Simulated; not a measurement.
Silicon, its oxide and volatile SiO: active and passive oxidation, oxide removal in vacuum and hydrogen: one step, computed by a small program. Command: `OMP_NUM_THREADS=1 python calculate.py 3008079 3008080 out.jsonl sioeq walk`. One thread of a shared host (Intel(R) Xeon(R) Processor @ 2.30GHz), about 0.01 s of CPU time with the checks.

Ideal gases, pure solids, standard pressure 1e5 Pa; N_Si = 49.9 atoms/nm^3, N_ox = 22.1 SiO2/nm^3, masses SiO 44.085 u and O2 31.998 u.

Task: SiO pressure over Si and SiO2. At the Si/SiO2 contact p_eq(SiO) = 1e5 Pa x exp[-(dH - T dS)/(2 R T)]. Free evaporation: flux = alpha p_eq/sqrt(2 pi M k_B T); two SiO remove one SiO2, so the oxide thins at flux/(2 N_ox).

Inputs (values chosen for the exercise, modelled on the Si-O-H system): dH of Si + SiO2 -> 2 SiO(g) = 695.7 kJ/mol; dS of Si + SiO2 -> 2 SiO(g) = 330 J/(mol K); temperature T = 1330 K; oxide thickness d = 2.3 nm; evaporation coefficient alpha of SiO = 0.07.

Constants: R = 8.314462618 J/(mol K); u = 1.6605390666e-27 kg; k_B = 1.380649e-23 J/K.

Give: p_eq(SiO); evaporation flux; thinning rate; time to remove the oxide in vacuum.

Result:

p_eq(SiO) = 0.90635 Pa

evaporation flux = 690.35 1/(nm^2 s)

thinning rate = 15.619 nm/s

time to remove the oxide in vacuum = 0.14726 s

p_eq rises a decade for each 97 K. Caution: real oxides go by voids that nucleate and spread, which takes longer than uniform thinning.
